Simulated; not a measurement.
Worked calculation: MOS capacitor with interface traps: C-V stretch-out, conductance peak and subthreshold swing. Computed by a small Python program that keeps every step. Command: `OMP_NUM_THREADS=1 python calculate.py 3022671 3022672 out.jsonl mostraps walk`. One thread of a shared host (Intel(R) Xeon(R) Processor @ 2.30GHz), about 0.01 s of CPU time with the checks. Intermediate numbers are printed to about 6 digits and carried at full precision; extremes and crossings named in words are read from the listed rows.

Energies at the interface are counted from the valence band. psi > 0 means bending towards depletion, so the surface potential is -psi. Boltzmann statistics, full ionisation, no quantum confinement. Traps are neutral when filled up to E_n, with a sharp (zero-temperature) occupation.

Inputs (values chosen for the exercise, modelled on GaN, with an insulator like SiO2):
```
quantity                              value         unit
gap E_g                                3.37           eV
electron mass m_e                     0.198          m_0
valleys M_c                               1            -
hole mass m_h                          1.43          m_0
dielectric constant eps_s              9.67            -
doping N                              6e+17        cm^-3
insulator constant eps_ox              3.85            -
insulator thickness t_ox                8.2           nm
work-function difference phi_ms       -0.76            V
fixed charge N_f                    6.7e+11        cm^-2
trap density D_0                    5.3e+10  cm^-2 eV^-1
neutrality level E_n                   1.48           eV
capture cross-section sigma           7e-15         cm^2
band bending towards depletion psi     0.28            V
temperature T                           400            K
edge density D_1                    4.4e+11  cm^-2 eV^-1
tail width w                           0.13           eV
```

Substrate: n-type. Trap spectrum: U-shaped.

Constants: m_0 = 9.1093837015e-31 kg; k_B = 1.380649e-23 J/K; h = 6.62607015e-34 J s; k_B = 8.617333262e-05 eV/K; eps_0 = 8.8541878128e-12 F/m; e = 1.602176634e-19 C.

## Substrate and insulator

N_c = 2 M_c (2 pi m_e k_B T/h^2)^(3/2) and N_v = 2 (2 pi m_h k_B T/h^2)^(3/2), masses in units of m_0. n_i = sqrt(N_c N_v) exp(-E_g/2 k_B T); E_F = E_g - k_B T ln(N_c/N); phi_B = (k_B T/e) ln(N/n_i); L_D = sqrt(eps_s eps_0 k_B T/(e^2 N)); C_ox = eps_ox eps_0/t_ox.

k_B T = 0.0344693 eV

n_i = 0.00882908 cm^-3

bulk E_F = 3.31017 eV

phi_B = 1.57406 V

Debye length L_D = 5.54081 nm

C_ox = 0.415715 microF/cm^2

effective density of states of the majority band = 3.40391e+18 cm^-3

Caution: the bulk E_F lies within 3 k_B T of the majority band, where the dopants may be only partly ionised.

## Charges at the given band bending

With u = psi/k_B T and r = (n_i/N)^2: F = sqrt(exp(-u) + u - 1 + r (exp(u) - u - 1)); Q_s = +sign(u) sqrt(2) eps_s eps_0 (k_B T/e) F/L_D; C_s = (eps_s eps_0/(sqrt(2) L_D)) |1 - exp(-u) + r (exp(u) - 1)|/F; at high frequency, below strong inversion, the terms in r are dropped. D(E) = D_0 + D_1 [exp(-E/w) + exp(-(E_g - E)/w)]. E_F at the interface is E_s = E_F - psi; Q_it = -e int from E_n to E_s of D(E) dE; C_it = e D(E_s) (per volt); V_G = phi_ms - psi - (Q_s + Q_it + e N_f)/C_ox.

E_s = 3.03017 eV

Q_s = 0.201046 microC/cm^2

C_s = 0.409273 microF/cm^2

C_s at high frequency = 0.409273 microF/cm^2

D(E_s) = 8.52235e+10 cm^-2 eV^-1

Q_it = -0.0138346 microC/cm^2

C_it = 0.0136543 microF/cm^2

gate voltage V_G = -1.74856 V

The traps hold negative charge because E_s lies above E_n. Caution: traps deeper than about 24 k_B T and minority carriers reach equilibrium slowly or not at all, so the charges here are limits for very slow sweeps.

## Capacitances, high-low extraction and swing

C_LF = [1/C_ox + 1/(C_s + C_it)]^-1; C_HF = [1/C_ox + 1/C_s(HF)]^-1; high-low estimate D = [(1/C_LF - 1/C_ox)^-1 - (1/C_HF - 1/C_ox)^-1]/e; stretch-out |dV_G/d psi| = 1 + (C_s + C_it)/C_ox; swing factor at this bending (the subthreshold swing when psi lies between phi_B and 2 phi_B) S = ln(10) (k_B T/e)(1 + (C_s(HF) + C_it)/C_ox).

C_LF = 0.209645 microF/cm^2

C_HF = 0.206234 microF/cm^2

high-low estimate of D = 8.52235e+10 cm^-2 eV^-1

stretch-out = 2.01735

swing factor S = 160.114 mV/decade

The traps add 2.61 mV/decade to the swing, whose thermal limit is 79.4; psi is below phi_B, so S is not yet the subthreshold swing of a transistor.

## Conductance peak

v = sqrt(3 k_B T/m) with the majority mass; surface density n_s = N exp(-psi/k_B T); tau = 1/(sigma v n_s); for a continuum of levels G_p/omega = C_it ln(1 + omega^2 tau^2)/(2 omega tau), which peaks at omega tau = 1.98, the frequency 1.98/(2 pi tau); potential fluctuations are left out.

v = 3.03079e+07 cm/s

n_s = 1.77953e+14 cm^-3

trap time constant = 2.64875e-08 s

peak frequency = 1.18972e+07 Hz

peak of G_p/omega = 0.00549410 microF/cm^2

The peak lies above 1 MHz: these traps follow a 1 MHz signal, so a high-low measurement at 1 MHz misses part of them.

## The C-V curve with and without traps

C/C_ox = 1/(1 + C_ox/(C_s + C_it)) at low frequency; without traps C_it = Q_it = 0; the high-frequency column uses C_s(HF) alone.

Along the curve:
```
psi (V)  E_s (eV)   V_G (V)  V_G, no traps (V)  C_LF/C_ox  C_LF/C_ox, no traps  C_HF/C_ox  D (cm^-2 eV^-1)
0.0172    3.29297  -1.04523           -1.09445   0.766559             0.760166   0.760166      2.96285e+11
0.2400    3.07017  -1.66604           -1.70072   0.526651             0.518139   0.518139      9.68331e+10
0.4670    2.84317  -2.09886           -2.12709   0.433545             0.425944   0.425944      6.06464e+10
0.6930    2.61717  -2.47993           -2.50322   0.383585             0.375523   0.375523      5.43442e+10
0.9200    2.39017  -2.83803           -2.85664   0.350263             0.341485   0.341485      5.32345e+10
1.1500    2.16017  -3.18513           -3.19903   0.325449             0.316018   0.316018      5.30400e+10
1.3700    1.94017  -3.50670           -3.51610   0.306850             0.296894   0.296894      5.30075e+10
1.6000    1.71017  -3.83467           -3.83937   0.291001             0.280581   0.280581      5.30021e+10
```

The same range of bending takes 2.789 V with traps and 2.745 V without: a stretch-out of 1.6 %. The minimum of C_LF/C_ox among these rows rises from 0.281 to 0.291. Fixed charge shifts both curves rigidly by -0.258 V, while the shift from trap charge keeps one sign here and varies with the bending. Caution: with a gap of more than 50 k_B T deep traps and minority carriers reach equilibrium slowly or not at all, so this curve is a limit for very slow sweeps.

Checks made by the program: C_s against a finite difference of Q_s (relative difference 2e-10); C_it against a finite difference of Q_it (relative difference 4e-10).
